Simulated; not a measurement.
Worked calculation: crystal pulling from the melt: segregation, interface stability, heat balance and point-defect regime. Computed by a small Python program that keeps every step. Command: `OMP_NUM_THREADS=1 python calculate.py 3019921 3019922 out.jsonl pull walk`. One thread of a shared host (Intel(R) Xeon(R) Processor @ 2.30GHz), about 0.01 s of CPU time with the checks. Intermediate numbers are printed to about 7 digits and carried at full precision; extremes and crossings named in words are read from the listed rows.

A dilute solute; steady pulling with a flat interface unless it is found unstable.

Inputs (values chosen for the exercise, modelled on arsenic in silicon):
```
quantity,value,unit
equilibrium coefficient k0,0.29,-
initial melt concentration C0,5.6e+16,1/cm^3
diffusivity in the melt D,0.00016,cm^2/s
kinematic viscosity nu,0.0027,cm^2/s
crystal rotation,15,rpm
pull rate V,1.1,mm/min
gradient in the melt G_L,14,K/cm
solid conductivity k_S,20.6,W/(m K)
melt conductivity k_L,63.3,W/(m K)
latent heat per volume L,4070,J/cm^3
melting point T_m,1685,K
interface energy gamma,0.37,J/m^2
frozen fraction g,0.1,-
critical ratio xi_c,0.14,mm^2/(min K)
evaporation number beta,0.68,-
```

Loss from the melt surface: evaporation.

Constants: k_B = 1.380649e-23 J/K.

## Boundary layer and effective coefficient

delta = 1.61 D^(1/3) nu^(1/6) omega^(-1/2), omega = 2 pi rpm/60; k_eff = k0/[k0 + (1 - k0) exp(-V delta/D)] (Burton, Prim and Slichter); the melt at the interface is enriched by k_eff/k0.

boundary layer delta = 260.2355 micrometre

V delta/D = 0.2981865

k_eff = 0.3549851

enrichment at the interface = 1.224087

k_eff has moved 9.2 % of the way from k0 to 1. A 10 % ripple of V gives striations of 1.92 % in C_s, since d ln k_eff/d ln V = (1 - k_eff) V delta/D.

## Concentration at the frozen fraction g

Axial profile: C_s = k_eff C0 (1 - g)^(k_eff - 1 + beta), where beta, the evaporation velocity times the free melt area over the volume growth rate, is taken constant; bulk melt C_L = C_s/k_eff. Usable fraction: the g at which C_s has changed by 30 % from its first value (0.99 at most).

C_s = 1.980603e+16 1/cm^3

C_L = 5.579396e+16 1/cm^3

usable fraction = 0.99

Evaporation outweighs segregation: C_s falls along the crystal.

## Heat balance and the ratio V/G

k_S G_S = k_L G_L + L V; the largest rate for this G_S, with G_L = 0, is k_S G_S/L. Voronkov: the crystal grows vacancy-rich if V/G_S > xi_c and interstitial-rich if below; at fixed G_L the neutral rate solves V = xi_c G_S(V).

gradient in the solid G_S = 79.24110 K/cm

largest rate = 2.406437 mm/min

V/G_S = 0.1388169 mm^2/(min K)

neutral pull rate = 1.117394 mm/min

V/G_S is 0.99 xi_c: near the neutral point, where both annihilate. Latent heat makes up 46 % of the flux.

## Constitutional supercooling

Liquidus slope per concentration (van 't Hoff): |m| = k_B T_m^2 (1 - k0)/L. Solute gradient at the interface: G_C = (V/D) C_s (1 - k0)/k0. Constitutional supercooling sets in when |m| G_C > G_L. Critical C_s from the equality.

|m| = 6.838282e-21 K cm^3

|m| G_C = 0.003799498 K/cm

critical C_s = 7.297922e+19 1/cm^3

ratio |m| G_C/G_L = 2.713927e-04

The interface is stable by this test, with a margin of 3700.

## Morphological stability

Liquidus slope per concentration (van 't Hoff): |m| = k_B T_m^2 (1 - k0)/L. Solute gradient at the interface: G_C = (V/D) C_s (1 - k0)/k0. Constitutional supercooling sets in when |m| G_C > G_L. Mullins-Sekerka for a thick solute layer: a ripple of wave number w grows if S(w) = -Gam w^2 - G* + |m| G_C (w* - V/D)/(w* - (1 - k0) V/D) > 0, Gam = gamma T_m/L, G* = (k_S G_S + k_L G_L)/(k_S + k_L), w* = V/(2D) + sqrt((V/(2D))^2 + w^2). The critical C_s is that at which the maximum of S over w is zero.

critical C_s, Mullins-Sekerka = 1.619203e+20 1/cm^3

wavelength at onset = 414.9715 micrometre

ratio to the constitutional value = 2.218718

The full theory allows 2.22 times more solute: the weighted gradient G* replaces G_L, and capillarity and lateral diffusion help. At g the interface is stable. Caution: the onset wavelength exceeds the stirred boundary layer, so flow cuts off the solute field assumed in this theory.

## Along the crystal

Axial profile: C_s = k_eff C0 (1 - g)^(k_eff - 1 + beta), where beta, the evaporation velocity times the free melt area over the volume growth rate, is taken constant; bulk melt C_L = C_s/k_eff.

Axial profile:
```
g,C_s (1/cm^3),C_s/C_s(0),"the same for k0, no loss",C_s over constitutional limit,C_s over Mullins-Sekerka limit
0.00,1.987917e+16,1.000000,1.00000,2.723949e-04,1.227713e-04
0.20,1.972458e+16,0.992224,1.17167,2.702767e-04,1.218166e-04
0.40,1.952706e+16,0.982287,1.43718,2.675701e-04,1.205967e-04
0.60,1.925202e+16,0.968452,1.91663,2.638013e-04,1.188981e-04
0.75,1.893804e+16,0.952658,2.67586,2.594991e-04,1.169590e-04
0.85,1.860260e+16,0.935784,3.84570,2.549027e-04,1.148874e-04
0.92,1.819796e+16,0.915429,6.00905,2.493581e-04,1.123884e-04
0.97,1.758410e+16,0.884549,12.05713,2.409466e-04,1.085972e-04
```

C_s changes by a factor 0.885 up to g = 0.97, against 12.1 for k0 without loss. Neither limit is reached.

Checks made by the program: the striation formula against a difference (relative difference below 1e-10).
